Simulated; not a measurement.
From Si/Cl in equilibrium back to source per H2 in the feed y_s: gas equilibrium in the Si-H-Cl system over solid silicon: deposition, etching and selectivity. Computed by a small Python program. Command: `OMP_NUM_THREADS=1 python calculate.py 3027795 3027796 out.jsonl sicl inv`. One thread of a shared host (Intel(R) Xeon(R) Processor @ 2.30GHz), about 0.3 s of CPU time with the checks.

Ideal gas over pure silicon; species H2, HCl, SiCl4, SiHCl3, SiH2Cl2, SiCl2; Cl2 and SiH4 are negligible. Pressures in bar.

Inputs (values chosen for the exercise, modelled on the Si-H-Cl system): temperature T = 1250 K; pressure p = 0.3 bar; HCl per H2 in the feed y_h = 0; start: log10 p(HCl)/bar = -2; largest number of steps = 60.

Silicon source: SiCl4.

dH of formation from Si, H2, Cl2 (kJ/mol): HCl -94.68, SiCl4 -660.7, SiHCl3 -500.5, SiH2Cl2 -324.4, SiCl2 -170.8

dS of formation (J/(mol K)): HCl 6.04, SiCl4 -128, SiHCl3 -103, SiH2Cl2 -92.6, SiCl2 36.3

Constants: R = 8.314462618 J/(mol K).

Method:
- Per H2: Cl = 4 y_s + y_h, H = 2 + y_h, Si = y_s. Cl/H is conserved; Si/Cl is not.
- K_i = exp[-(dH_i - T dS_i)/(R T)]. Eliminating Cl2 with HCl, a species SiH_a Cl_c has p = K_i K_HCl^(-c) p(HCl)^c p(H2)^((a - c)/2) =: Q_i p(HCl)^c p(H2)^((a - c)/2).
- Two unknowns: for a trial p(HCl), p(H2) follows from the sum of pressures = p; the residual is r = log10[(sum c p)/(2 p(H2) + sum a p)] - log10(Cl/H), the sums running over all species with c chlorine and a hydrogen atoms, HCl included.
- Newton steps in log10 p(HCl) with a backward difference of 1e-6; where no p(H2) fits (a dash) the trial is lowered by 0.5 and later steps stay below it, by halving; the larger root for p(H2) is taken; stop at |r| < 1e-10.
- (Si/Cl) in equilibrium = sum of silicon species/(sum c p). Yield = 1 - (Si/Cl)eq/(Si/Cl)feed: positive for deposition, negative for etching. The feed is at the boundary when y_s/(Cl per H2) equals the equilibrium ratio.

Task: A run gave the result below. Find the source per H2 in the feed y_s, known to lie between 0.00071 and 0.0015.

Si/Cl in equilibrium = 0.01513853

Result:

Each step takes the trial c = (a f_b - b f_a)/(f_b - f_a), f being the result less the target and a, b, c the logarithms of the listed values; c replaces end b, the old b replaces a if the sign of f changed, and otherwise f_a is halved.

Scan of the range:
```
source per H2 in the feed y_s  Si/Cl in equilibrium
0.000710                                  0.0108210
0.000804                                  0.0123532
0.000911                                  0.0141198
0.001030                                  0.0161101
0.001170                                  0.0184818
0.001320                                  0.0210540
0.001500                                  0.0241747
```

False position (Illinois rule, in the logarithm of the input) inside the bracket:
```
step       end a       end b        trial  Si/Cl in equilibrium
1     0.00091100  0.00103000  9.70085e-04             0.0151048
2     0.00103000  0.00097008  9.72036e-04             0.0151375
3     0.00103000  0.00097204  9.72160e-04             0.0151395
4     0.00097204  0.00097216  9.72100e-04             0.0151385
5     0.00097216  0.00097210  9.72100e-04             0.0151385
```

Si/Cl in equilibrium rises at every point of a 13-point scan of the range (every second point is shown), so one value fits; it is bracketed by 9.11e-4 and 0.00103. Answer: source per H2 in the feed y_s = 9.721e-4.
